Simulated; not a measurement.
Inside a calculation. Model: interface traps by the conductance method, one level.

Computed by a small program: `OMP_NUM_THREADS=1 python calculate.py 2030165 2030166 out.jsonl`, one thread of a shared Intel Xeon 2.30GHz, about 0.01 s for the whole run. Printed values are rounded.

MOS capacitor on an n-type substrate; psi is the band bending, negative in depletion; only majority carriers are counted. The traps exchange electrons with the conduction band; their admittance lies in parallel with Cd, and that pair in series with Cox and Rs. w = 2 pi f.

Inputs (values chosen for the exercise); band and dielectric values close to those of gallium nitride:
```
symbol    value      unit                               meaning
T           350         K                           temperature
eps_r      9.53                           relative permittivity
Nd       5.8e16     cm^-3                         donor density
EOT         8.3        nm            equivalent oxide thickness
ps       -0.249         V                      band bending psi
sn      2.2e-17      cm^2   capture cross-section for electrons
vth       2.9e7      cm/s                      thermal velocity
Nt       2.9e11     cm^-2                  density of the level
Rs       0.0024  ohm cm^2          series resistance times area
ft         0.59            occupation of the level at this bias
f          1000        Hz                      signal frequency
```

Constants: q = 1.602176634e-19 C, kB = 1.380649e-23 J/K, Vt = kB T/q, eps0 = 8.8541878128e-14 F/cm where lengths are in cm. Results are converted to the units shown.

## Capacitances and time constant

Cox = 3.9 eps0/EOT, LD = sqrt(eps0 eps_r Vt/(q Nd)), u = psi/Vt, Cd = (eps0 eps_r/(sqrt(2) LD)) |exp(u) - 1|/sqrt(exp(u) - u - 1); ns = Nd exp(u); tau = ft/(sn vth ns), Cit = q Nt ft (1 - ft)/Vt.

Cox = 416.040 nF/cm^2
Cd = 133.811 nF/cm^2
ns = 1.50656e13 cm^-3
tau = 6.13826e-5 s
Cit = 372.652 nF/cm^2

## Parallel conductance and capacitance

With x = w tau: Gp/w = Cit x/(1 + x^2), Cp = Cd + Cit/(1 + x^2).

x = 0.385678
Gp/w = 125.113 nF/cm^2
Cp = 458.209 nF/cm^2

The peak of Gp/w lies at x = 1 with the height 0.5 Cit; this frequency gives 0.336 Cit.

## What the bridge reads

Z = Rs + 1/(i w Cox) + 1/(Gp + i w Cp); the bridge reads 1/Z = Gm + i w Cm.

Cm = 222.027 nF/cm^2
Gm/w = 27.7658 nF/cm^2

## Extraction from the readings

Ignoring Rs: Gp/w = w Cox^2 Gm/[Gm^2 + w^2 (Cox - Cm)^2].

extracted Gp/w = 125.116 nF/cm^2

The uncorrected series resistance makes this within 0.01 % of the true Gp/w.
